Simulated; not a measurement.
Diffusion-limited precipitation (Ham) of oxygen in silicon, with curvature and internal gettering: one step, computed by a small program. Command: `OMP_NUM_THREADS=1 python calculate.py 3002739 3002740 out.jsonl oxyprecip walk`. One thread of a shared host (Intel(R) Xeon(R) Processor @ 2.30GHz), about 0.02 s of CPU time with the checks.

N equal spheres grow from a supersaturated solution; each draws the steady flux of an isolated sphere, and the matrix concentration C falls as they grow.

Task: Solubility, diffusivity and critical radius. C* and D are prefactor x exp(-energy/(k_B T)); S = C0/C*; capillary length l = 2 gamma/(C_p k_B T); critical radius r_c = l/ln S (strain ignored). Temperatures in kelvin are T(C) + 273.15.

Inputs (values chosen for the exercise, modelled on interstitial oxygen and iron in Czochralski silicon): oxygen concentration C0 = 8.8e+17 1/cm^3; solubility prefactor = 9.4e+22 1/cm^3; solubility energy = 1.53 eV; diffusion prefactor = 0.15 cm^2/s; diffusion energy = 2.53 eV; oxygen density in the precipitate C_p = 4.6e+22 1/cm^3; interface energy gamma = 0.35 J/m^2; temperature T = 950 C.

Constants: k_B = 8.617333262e-05 eV/K; k_B = 1.380649e-23 J/K.

Give: solubility C*; diffusivity D; supersaturation S; capillary length l; critical radius r_c.

Result:

solubility C* = 4.6669e+16 1/cm^3

diffusivity D = 5.6450e-12 cm^2/s

supersaturation S = 18.856

capillary length l = 0.90111 nm

critical radius r_c = 0.30683 nm

Caution: a critical radius of a few angstrom is a cluster of a few atoms, where a continuum interface energy is only a guide.
